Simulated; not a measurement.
# Capacitances from the charging energies

Question. A double dot with total capacitances C1, C2 and mutual capacitance Cm has EC1 = q^2 C2/(C1 C2 - Cm^2), EC2 = q^2 C1/(C1 C2 - Cm^2), ECm = q^2 Cm/(C1 C2 - Cm^2). Find C1, C2 and Cm.

Constants: q = 1.602176634e-19 C. Results are converted to the units shown.

EC1, EC2 and ECm (meV): [10.293013, 6.5291502, 2.3812195]

Solution. The capacitance matrix is q^2 times the inverse of the energy matrix.

C1 = 17.0 aF
C2 = 26.8 aF
Cm = 6.20 aF

A small program, about 0.01 s, one thread, Intel Xeon 2.30GHz (shared host): `OMP_NUM_THREADS=1 python calculate.py 2470017 2470018 out.jsonl`
